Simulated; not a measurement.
Diffusion-limited precipitation (Ham) of oxygen in silicon, with curvature and internal gettering: one step, computed by a small program. Command: `OMP_NUM_THREADS=1 python calculate.py 3019332 3019333 out.jsonl oxyprecip walk`. One thread of a shared host (Intel(R) Xeon(R) Processor @ 2.30GHz), about 0.02 s of CPU time with the checks.

N equal spheres grow from a supersaturated solution; each draws the steady flux of an isolated sphere, and the matrix concentration C falls as they grow.

Problem. Solubility, diffusivity and critical radius. C* and D are prefactor x exp(-energy/(k_B T)); S = C0/C*; capillary length l = 2 gamma/(C_p k_B T); critical radius r_c = l/ln S (strain ignored). Temperatures in kelvin are T(C) + 273.15.

Inputs (values chosen for the exercise, modelled on interstitial oxygen and iron in Czochralski silicon):
```
quantity                                 value    unit
oxygen concentration C0                6.3e+17  1/cm^3
solubility prefactor                   9.1e+22  1/cm^3
solubility energy                         1.52      eV
diffusion prefactor                       0.12  cm^2/s
diffusion energy                          2.55      eV
oxygen density in the precipitate C_p  4.6e+22  1/cm^3
interface energy gamma                    0.26   J/m^2
temperature T                             1025       C
```

Constants: k_B = 8.617333262e-05 eV/K; k_B = 1.380649e-23 J/K.

Give: solubility C*; diffusivity D; supersaturation S; capillary length l; critical radius r_c.

Solution.

solubility C* = 1.143e+17 1/cm^3

diffusivity D = 1.511e-11 cm^2/s

supersaturation S = 5.513

capillary length l = 0.6307 nm

critical radius r_c = 0.3695 nm
